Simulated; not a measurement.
# Worked calculation: p-channel MOS with a buried SiGe layer: buried and surface channels

A small program, about 0.02 s, one thread, Intel Xeon 2.30GHz (shared host): `OMP_NUM_THREADS=1 python calculate.py 2042068 2042069 out.jsonl` Printed values are rounded.

Gate, insulator, undoped silicon cap (tc), undoped SiGe layer (tw), n-type body with full ionisation. One permittivity for all semiconductor layers. u is the upward band bending at the top of the SiGe layer, where the buried holes p2 sit as a sheet; the surface holes p1 sit at the insulator. Each sheet is one two-dimensional band: p = D Vt ln(1 + exp(eta)), D = m m0 q/(pi hbar^2). E0 = Eg - Vt ln(Nc/Nd) is the height of the Fermi level above the valence edge in the neutral body. Cox = eps0 eox/tox.

Values chosen for this exercise; band and dielectric values close to those of silicon: temperature T = 350 K; band gap Eg = 1.1 eV; relative permittivity eps_r = 11.7; conduction-band density of states at T Nc = 3.48e19 cm^-3; relative permittivity of the gate insulator (close to aluminium oxide) eox = 8.99; insulator thickness tox = 3 nm; donor density of the body below the channel Nd = 6.4e16 cm^-3; flat-band voltage Vfb = 0.18 V; germanium fraction of the buried layer x = 0.37; valence-band offset per unit of x kv = 0.78 eV; silicon cap thickness tc = 1 nm; thickness of the SiGe layer tw = 9.3 nm; density-of-states mass of holes at the surface m1 = 0.54 m0; density-of-states mass of holes in the SiGe m2 = 0.36 m0; hole mobility at the surface u1 = 89 cm^2/(V s); hole mobility in the SiGe u2 = 150 cm^2/(V s); quantisation energy, taken equal in both channels Eq = 0.03 eV; gate voltage Vg = -0.71 V.

Constants: q = 1.602176634e-19 C, kB = 1.380649e-23 J/K, hbar = 1.054571817e-34 J s, m0 = 9.1093837015e-31 kg, Vt = kB T/q, eps0 = 8.8541878128e-14 F/cm where lengths are in cm. Results are converted to the units shown.

Range of the model: Fixed quantisation energies and sheet charges are rough: real levels rise with the field, and thin caps let the two channels merge.

## Starting value

u = 0.7 V.

u at the start = 0.7 V

## Iteration 1: new u

Depletion below the SiGe: u - Vt = q Nd W^2/(2 eps0 eps_r) + q Nd W tw/(eps0 eps_r); N_dep = Nd W; eta2 = (u + kv x - Eq - E0)/Vt; us = u + q (N_dep + p2) tc/(eps0 eps_r); eta1 = (us - Eq - E0)/Vt; Vg = Vfb - us - q (N_dep + p1 + p2)/Cox. Newton step u(new) = u - (Vg(u) - Vg)/s, s = dVg/du by central differences over 1e-6 V.

W = 107.409 nm
N_dep = 6.87420e11 cm^-2
p2 = 8.12994e12 cm^-2
us = 0.836369 V
p1 = 2.15344e11 cm^-2
Vg(u) = -1.20180 V
s = -11.7995
u after iteration 1 = 0.658320 V

## Iteration 2: new u

As before.

W = 103.744 nm
N_dep = 6.63960e11 cm^-2
p2 = 3.69121e12 cm^-2
us = 0.725677 V
p1 = 5.57130e9 cm^-2
Vg(u) = -0.808997 V
s = -7.42069
u after iteration 2 = 0.644980 V

## Course of the iteration

Stop when the step is below 1e-10 V, or after 40 iterations.

Course of the iteration:
```
iteration,u before the step (V),step (V)
1,0.7,-0.0417
2,0.658320,-0.0133
3,0.644980,-1.38e-3
4,0.643596,-1.49e-5
5,0.643581,-1.74e-9
6,0.643581,< 1e-14
```

Converged in 6 iterations.

## Hole sheets and mean mobility

converged u = 0.643581 V

Depletion below the SiGe: u - Vt = q Nd W^2/(2 eps0 eps_r) + q Nd W tw/(eps0 eps_r); N_dep = Nd W; eta2 = (u + kv x - Eq - E0)/Vt; us = u + q (N_dep + p2) tc/(eps0 eps_r); eta1 = (us - Eq - E0)/Vt; Vg = Vfb - us - q (N_dep + p1 + p2)/Cox. Share p2/(p1 + p2); mean mobility (u1 p1 + u2 p2)/(p1 + p2); field in the cap q (N_dep + p2)/(eps0 eps_r).

p2 = 2.59175e12 cm^-2
p1 = 1.93684e9 cm^-2
share in the SiGe = 99.9253 %
mean mobility = 149.954 cm^2/(V s)
field in the cap = 0.502213 MV/cm
drop across the cap = 0.0502213 V

The drop across the cap is 0.174 of the offset kv x = 0.289 eV, so the surface is the shallower well for holes.
